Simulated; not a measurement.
# Changing the time t

Model: interstitial-substitutional diffusion of a fast metal impurity in a wafer (kick-out and dissociative mechanisms). Computed by a small Python program. Command: `OMP_NUM_THREADS=1 python calculate.py 3015146 3015147 out.jsonl kickout sweep`. One thread of a shared host (Intel(R) Xeon(R) Processor @ 2.30GHz), about 1 s of CPU time with the checks.

The metal moves as an interstitial A_i and dissolves on lattice sites either by kicking out a self-interstitial (A_i = A_s + I) or by filling a vacancy (A_i + V = A_s). With A_i at its solubility, local equilibrium and c = C_s/C_s*, self-interstitials and vacancies obey C_I/C_I* = 1/c and C_V/C_V* = c.

Inputs (values chosen for the exercise, loosely like those of gold in silicon):
```
quantity                            value      unit
prefactor of D_i C_i*             2.1e+21  1/(cm s)
energy of D_i C_i*                   2.98        eV
prefactor of D_I C_I*             1.3e+26  1/(cm s)
energy of D_I C_I*                   4.98        eV
prefactor of D_V C_V*             4.6e+22  1/(cm s)
energy of D_V C_V*                   4.15        eV
prefactor of the solubility C_s*  9.2e+22    1/cm^3
energy of C_s*                       1.74        eV
temperature T                        1000         C
wafer thickness d                     400        um
```

Constants: k_B = 8.617333262e-05 eV/K.

Method:
- Each transport product and the solubility is prefactor x exp(-energy/(k_B T)). D_A = D_i C_i*/C_s*, D_K = D_I C_I*/C_s*, D_F = D_V C_V*/C_s*.
- Temperatures in kelvin are T(C) + 273.15.
- Pure kick-out: the centre rises as c_m = (2/d) sqrt(pi D_K t) while c_m is small. Pure dissociative or sink-rich cases give erfc profiles with depth 2 sqrt(D_F t) or 2 sqrt(D_A t). The short time that the interstitial metal needs to fill the wafer is neglected.
- In defect-free silicon dc/dt = d/dx [(D_K/c^2 + D_F) dc/dx], c = 1 at both faces.
- Numerical solution on half the wafer: 70 cells graded towards the face (edges at (d/2)(j/70)^2.5), flux = -gradient of the potential u = -D_K/c + D_F c, start c = 1e-4, stiff integration with tolerance 1e-6; results hold three digits (further zeros are padding). Metal per area = 2 C_s* x integral of c over the half wafer.

One run for each value:
```
time t (s)  centre value c, numerical  centre value c_m, closed form  metal dissolved per area (1/cm^2)
19                            0.00561                        0.00561                           7.13e+12
58                            0.00981                        0.00981                           1.18e+13
180                           0.01730                        0.01728                           1.97e+13
560                           0.03050                        0.03047                           3.25e+13
1700                          0.05310                        0.05310                           5.25e+13
5400                          0.09470                        0.09463                           8.55e+13
17000                         0.16800                        0.16790                           1.36e+14
```

Over the rows, centre value c, numerical rises from 0.00561 to 0.168 (exponent d ln y / d ln x about 0.50 throughout); centre value c_m, closed form rises from 0.00561 to 0.168 (exponent d ln y / d ln x about 0.50 throughout); metal dissolved per area (1/cm^2) rises from 7.13e12 to 1.36e14 (exponent d ln y / d ln x 0.45 between the first rows and 0.40 between the last). The exponent of centre value c, numerical stays at 0.50: the kick-out law. At the low end the exponent of metal dissolved per area is 0.45, close to 0.50: diffusive uptake.

Caution (rows 19.0, 58.0): D_K/(D_A c) at the centre exceeds 0.05: the metal interstitials fall below their solubility there, and the model gives c too high by about D_K/D_A.
